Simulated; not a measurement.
# Hydrogen passivation and dissociation of interface defects with a spread of activation energies, step by step

A worked calculation. Computed by a small Python program that keeps every step. Command: `OMP_NUM_THREADS=1 python calculate.py 3010419 3010420 out.jsonl passivation walk`. One thread of a shared host (Intel(R) Xeon(R) Processor @ 2.30GHz), about 0.01 s of CPU time with the checks. Intermediate numbers are printed to about 6 digits and carried at full precision; extremes and crossings named in words are read from the listed rows.

Active defects P react as P + H2 -> HP + H and HP -> P + H; released atomic hydrogen is removed. All defects start active. Activation energies are normally distributed, independently for the two reactions.

Inputs (values chosen for the exercise, close to those used for dangling bonds at Si/SiO2):
```
quantity                        value    unit
defect density N_0            1.5e+12   cm^-2
mean passivation energy E_f      1.49      eV
spread s_f                       0.11      eV
prefactor k_f0                  3e-09  cm^3/s
mean dissociation energy E_d     2.83      eV
spread s_d                      0.056      eV
prefactor k_d0                1.1e+13     1/s
dissolved hydrogen [H2]       2.3e+18   cm^-3
anneal temperature T              670       K
anneal time t                     420       s
```

Ambient: hydrogen.

Constants: k_B = 8.617333262e-05 eV/K.

## Sites at the mean energies

a = k_f0 [H2] exp(-E_f/k_B T), b = k_d0 exp(-E_d/k_B T); the active share of one kind of site is b/(a + b) + (a/(a + b)) exp(-(a + b) t).

passivation rate a = 0.0427547 1/s

dissociation rate b = 5.67507e-09 1/s

active share, single energy = 1.48635e-07

steady active share, single energy = 1.32736e-07

## A five-point average

Gauss-Hermite nodes for a unit normal variable, z = 0, +/-1.355626, +/-2.856970 with weights 0.533333, 0.222076, 0.011257; E_f + s_f z is varied at the mean E_d.

Nodes:
```
z            weight  energy (eV)   rate (1/s)  active share
-2.856970  0.011257      1.17573  9.88362e+00   5.74189e-10
-1.355626  0.222076      1.34088  5.65802e-01   1.00301e-08
0.000000   0.533333      1.49000  4.27547e-02   1.48635e-07
1.355626   0.222076      1.63912  3.23075e-03   2.57454e-01
2.856970   0.011257      1.80427  1.84949e-04   9.25262e-01
```

active share, five points = 0.0675902

Caution: the spread exceeds 1.3 k_B T, so the integrand is step-like and five points are a rough average.

## Average over the spread

Full average: z from -5 to 5 in steps of 0.125 with normalised weights exp(-z^2/2), energy = mean + spread x z, over both energies.

active share = 0.0598807

active defects = 8.98210e+10 cm^-2

The spread changes the active share from 1.49e-7 to 0.0599: sites that passivate slowly or dissociate easily weigh most in the average.

## Isochronal anneals

The formulas are those given above.

Same time, other temperatures:
```
T (K)      a (1/s)      b (1/s)  active share, single energy  active share, spread
450    1.41770e-07  2.22222e-19                  9.99940e-01           9.97529e-01
525    3.43146e-05  7.49184e-15                  9.85691e-01           9.07781e-01
600    2.10572e-03  1.86397e-11                  4.12961e-01           4.35215e-01
675    5.17613e-02  8.15936e-09                  1.57996e-07           4.89427e-02
750    6.70640e-01  1.05835e-06                  1.57812e-06           8.41046e-04
825    5.45386e+00  5.66795e-05                  1.03924e-05           4.85298e-05
900    3.12764e+01  1.56347e-03                  4.99864e-05           1.76976e-04
975    1.37099e+02  2.58889e-02                  1.88798e-04           5.52969e-04
1050   4.86591e+02  2.87072e-01                  5.89618e-04           1.48228e-03
1125   1.45862e+03  2.30967e+00                  1.58096e-03           3.50177e-03
```

The active share is lowest, 4.85e-5, at 825 K of those listed: below, passivation is too slow for this time, and above, dissociation competes. A single energy would promise 1.58e-7 (at 675 K), so among these rows the spread raises the floor by a factor 310.

## Isothermal kinetics

Times are decades about 1/(a + b) of the mean site. The last column is the part of the change still to come; rows stop once it is below 1e-5.

Against time:
```
t (s)  active share, single energy  active share, spread  unreacted part
0.02                   9.99145e-01           9.95070e-01     9.95070e-01
0.2                    9.91486e-01           9.61195e-01     9.61195e-01
2                      9.18044e-01           8.00066e-01     8.00066e-01
20                     4.25243e-01           4.37059e-01     4.37059e-01
200                    1.93495e-04           1.13248e-01     1.13246e-01
2000                   1.32736e-07           1.09072e-02     1.09059e-02
20000                  1.32736e-07           3.37573e-04     3.36270e-04
```

A single energy finishes within about two decades of time. With the spread the unreacted part is 0.96 at 0.2 s and still 0.11 at 200 s, where one energy leaves 1.9e-4: a width of s/k_B T = 1.91 in ln(rate) stretches the decay markedly.

Checks made by the program: the average on a grid twice as fine (relative difference 6e-07).
